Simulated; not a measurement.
# Thermodynamics of metal silicides: hull, first phase, silicon consumed, nucleation and stability against SiO2, step by step

A worked calculation. Computed by a small Python program that keeps every step. Command: `OMP_NUM_THREADS=1 python calculate.py 3012834 3012835 out.jsonl silphase walk`. One thread of a shared host (Intel(R) Xeon(R) Processor @ 2.30GHz), about 0.01 s of CPU time with the checks. Intermediate numbers are printed to about 7 digits and carried at full precision; extremes and crossings named in words are read from the listed rows.

Entropies of formation of the solids are neglected, so heats stand for free energies. Si fractions: M5Si3 0.3750, MSi 0.5000, MSi2 0.6667.

Inputs (values chosen for the exercise, of the order of those of titanium silicides for heats and volumes only): heat of formation of M5Si3 = -70.1 kJ/mol atoms; heat of formation of MSi = -62.5 kJ/mol atoms; heat of formation of MSi2 = -44.2 kJ/mol atoms; molar volume of M = 10.64 cm^3/mol; molar volume of Si = 12.06 cm^3/mol; Si fraction x_e at the lowest liquidus = 0.47; metal thickness t = 34 nm; silicon available t_Si = 83 nm; change of interface energy gamma = 0.36 J/m^2; temperature T = 1075 K; dG of SiO2 at 900 K per mole of O2 = -750 kJ/mol; dG of the oxide of M at 900 K per mole of O2 = -764 kJ/mol.

Phases: M5Si3, MSi, MSi2.

volumes of the three phases per mole of M (cm^3/mol): [15.1, 18.1, 25.6]

resistivities of the three phases (microohm cm): [35, 14, 28]

Constants: e = 1.602176634e-19 C; k_B = 8.617333262e-05 eV/K.

## Which phases are stable

A phase is stable if it lies below every straight line between a phase on its left and one on its right (M and Si at zero). Distance = its heat less the lowest such line, negative for a stable phase.

distance to the lowest tie line (kJ/mol atoms): M5Si3 -23.22500, MSi -3.50000, MSi2 -2.53333

All three are stable.

## First phase

Effective heat of formation: at the interface the mixture has the Si fraction x_e; the limiting element scales the heat, H_eff = H x_e/x if x_e < x, H (1 - x_e)/(1 - x) otherwise. The rule names the most negative as the first phase; its restriction to congruently melting phases is left out here.

H_eff (kJ/mol atoms): M5Si3 -59.4448, MSi -58.7500, MSi2 -31.1610

most negative H_eff = -59.4448 kJ/mol atoms

The rule picks M5Si3, ahead of MSi by 0.7 kJ/mol. The rule is empirical and ignores nucleation barriers.

## Thickness, silicon consumed, volume change, sheet resistance

Per phase M_a Si_b, for ample silicon (not limited to t_Si): silicide thickness = t V/V_M; silicon consumed = t (b/a) V_Si/V_M; net volume change = V/(V_M + (b/a) V_Si) - 1; the top surface lies (silicide thickness - silicon consumed) above the old interface; sheet resistance = resistivity/thickness.

Films:
```
phase  thickness (nm)  Si consumed (nm)  volume change (%)  top above old interface (nm)  sheet resistance (ohm)
M5Si3        48.25188          23.12256          -15.52920                      25.12932                7.253603
MSi          57.83835          38.53759          -20.26432                      19.30075                2.420539
MSi2         81.80451          77.07519          -26.35213                       4.72932                3.422794
```

silicon consumed by MSi = 38.53759 nm

sheet resistance of MSi = 2.420539 ohm

For a given sheet resistance the silicon consumed goes as resistivity x (b/a)/V: M5Si3 1.39, MSi 0.773, MSi2 2.19. It is least for MSi, which matters on shallow junctions and thin silicon. All three reactions shrink the total volume.

## End state on a thin silicon layer

Overall Si fraction x0 = (t_Si/V_Si)/(t_Si/V_Si + t/V_M). In equilibrium the two stable phases that bracket x0 share the atoms by the lever rule.

overall Si fraction x0 = 0.6829163

End state: MSi2 + Si

share of atoms in the Si-richer phase = 0.04874880

## Nucleation of MSi2 from MSi and Si

Where free silicon remains, MSi + Si -> MSi2 gains dH = 3 H(MSi2) - 2 H(MSi) per mole of M; per volume dG = |dH|/V(MSi2); r* = 2 gamma/dG, W* = 16 pi gamma^3/(3 dG^2). For comparison the same with MSi forming from the elements, 2 |H(MSi)|/V(MSi).

dH of the reaction = -7.6 kJ/mol M

driving force = 0.296875 kJ/cm^3

critical radius = 2.425263 nm

barrier W* = 55.36030 eV

W*/(k_B T) = 597.6090

barrier for MSi from the elements = 0.1023017 eV

The barrier is 540 times that of MSi from the elements, since little energy is left to gain: homogeneous nucleation is out of reach, and only sites that cut the interface energy (grain boundaries, triple junctions) can start it.

## Metal on SiO2

Per mole of O2: M + SiO2 -> oxide of M + (1/b) M_a Si_b has dG = G(oxide of M) - G(SiO2) + ((a + b)/b) H for each silicide; without silicide the last term is absent.

dG without silicide = -14 kJ/mol O2

dG with silicide (kJ/mol O2): M5Si3 -200.9333, MSi -139.0000, MSi2 -80.3000

lowest dG = -200.9333 kJ/mol O2

The metal reduces SiO2 even without forming a silicide.

## First phase against the interface composition

The formulas are those given above.

H_eff (kJ/mol atoms):
```
x_e       M5Si3     MSi     MSi2  first phase
0.10  -18.69333  -12.50   -6.630        M5Si3
0.20  -37.38667  -25.00  -13.260        M5Si3
0.30  -56.08000  -37.50  -19.890        M5Si3
0.36  -67.29600  -45.00  -23.868        M5Si3
0.42  -65.05280  -52.50  -27.846        M5Si3
0.48  -58.32320  -60.00  -31.824          MSi
0.54  -51.59360  -57.50  -35.802          MSi
0.60  -44.86400  -50.00  -39.780          MSi
0.66  -38.13440  -42.50  -43.758         MSi2
0.75  -28.04000  -31.25  -33.150         MSi2
```

Each phase is a triangle with its apex at its own composition. In order of x_e the first phase is M5Si3, then MSi, then MSi2. On either side of all three the ranking is that of H/x (Si-poor) or H/(1 - x) (Si-rich).

Checks made by the program: conservation of silicon atoms (relative difference below 1e-10).
